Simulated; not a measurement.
# Changing the length L

Model: thermal, flicker and telegraph noise of a field-effect transistor. Computed by a small Python program. Command: `OMP_NUM_THREADS=1 python calculate.py 3030021 3030022 out.jsonl noise sweep`. One thread of a shared host (Intel(R) Xeon(R) Processor @ 2.30GHz), about 0.01 s of CPU time with the checks.

Strong inversion, threshold roll-off and channel-length modulation left out; noise sources are uncorrelated and are given as one-sided spectral densities.

Inputs (values chosen for the exercise, modelled on a silicon n-channel):
```
quantity                        value         unit
width W                           6.9   micrometre
electrical oxide thickness t      1.7           nm
mobility mu                       290   cm^2/(V s)
saturation velocity v_s          0.91     1e7 cm/s
overdrive V_ov                   0.47            V
thermal noise factor gamma      0.667            -
oxide trap density N_t        2.3e+17  1/(eV cm^3)
oxide barrier phi                 2.4           eV
oxide mass m_ox                   0.3          m_0
frequency f                       400           Hz
temperature T                     300            K
```

Operating region: saturation. Flicker model: number fluctuation.

Constants: eps_0 = 8.8541878128e-12 F/m; hbar = 1.054571817e-34 J s; m_0 = 9.1093837015e-31 kg; e = 1.602176634e-19 C; k_B = 8.617333262e-05 eV/K; k_B = 1.380649e-23 J/K.

Method:
- C_ox = 3.9 eps_0/t; V_c = 2 v_s L/mu; I = W C_ox v_s V_ov^2/(V_ov + V_c); g_m = W C_ox v_s V_ov (V_ov + 2 V_c)/(V_ov + V_c)^2; g_d0 = mu C_ox (W/L) V_ov.
- Tunnelling length lambda = hbar/(2 sqrt(2 m_ox phi)); flat-band noise S_Vfb = e^2 k_B T lambda N_t/(W L C_ox^2 f). S_I = g_m^2 S_Vfb.
- Thermal: S_I = 4 k_B T gamma g_d0; input-referred S_V = S_I/g_m^2; corner f_c where flicker equals thermal.
- Total input noise from 1 Hz to f_c: sqrt(S_V,thermal [f_c ln(f_c/1 Hz) + f_c - 1 Hz]).
- Active traps per decade of time constant: N_dec = N_t k_B T W L lambda ln(10); a single trap at the interface shifts the threshold by e/(W L C_ox) and the current by g_m times that; tunnelling depth for frequency f, z = lambda ln(1/(2 pi f tau_0)), tau_0 = 1e-10 s.

One run for each value; columns: (1) length L (nm); (2) corner frequency f_c (Hz); (3) input-referred thermal noise (nV/sqrt(Hz)); (4) g_m (microsiemens); (5) traps per decade; (6) threshold step of one trap (mV):
```
(1)         (2)    (3)    (4)        (5)        (6)
15    4.491e+07  3.026  12399  1.630e-01  7.621e-02
31    3.972e+07  2.238  11661  3.368e-01  3.688e-02
64    2.948e+07  1.808  10046  6.954e-01  1.786e-02
130   1.696e+07  1.672   7620  1.413e+00  8.793e-03
270   7.121e+06  1.791   4938  2.934e+00  4.234e-03
570   2.274e+06  2.181   2790  6.193e+00  2.005e-03
1200  6.179e+05  2.884   1454  1.304e+01  9.526e-04
5000  4.078e+04  5.499    374  5.433e+01  2.286e-04
```

Give the missing row, length L (nm) = 2400.

Computed row; columns: (1) length L (nm); (2) corner frequency f_c (Hz); (3) input-referred thermal noise (nV/sqrt(Hz)); (4) g_m (microsiemens); (5) traps per decade; (6) threshold step of one trap (mV):
```
(1)         (2)    (3)  (4)        (5)        (6)
2400  1.688e+05  3.901  760  2.608e+01  4.763e-04
```

Interpolating between the two neighbouring rows (the first column on a logarithmic scale, the others too where they are positive) misses most in corner frequency f_c (Hz), by 2.2 %. Over the rows, corner frequency f_c (Hz) falls from 4.49e7 to 40800 (exponent d ln y / d ln x -0.17 between the first rows and -1.9 between the last); input-referred thermal noise (nV/sqrt(Hz)) goes from 3.03 through a minimum among these rows, 1.67 at 130, to 5.50; g_m (microsiemens) falls from 12400 to 374 (exponent d ln y / d ln x -0.085 between the first rows and -0.97 between the last). At the high end the exponent of corner frequency f_c is -1.94, close to -2: without velocity saturation the corner scales with L like f_T.

Caution (rows 15.0, 31.0, 64.0): fewer than one trap per decade of time constant is active, so one device shows telegraph steps and the 1/f law is only a mean over many devices. Caution (all rows): the probed depth exceeds the electrical oxide thickness, so in a plain SiO2 film traps would exchange with the gate and the 1/f law flattens.

Extremes, crossings and ranges named in words are read from the listed rows.
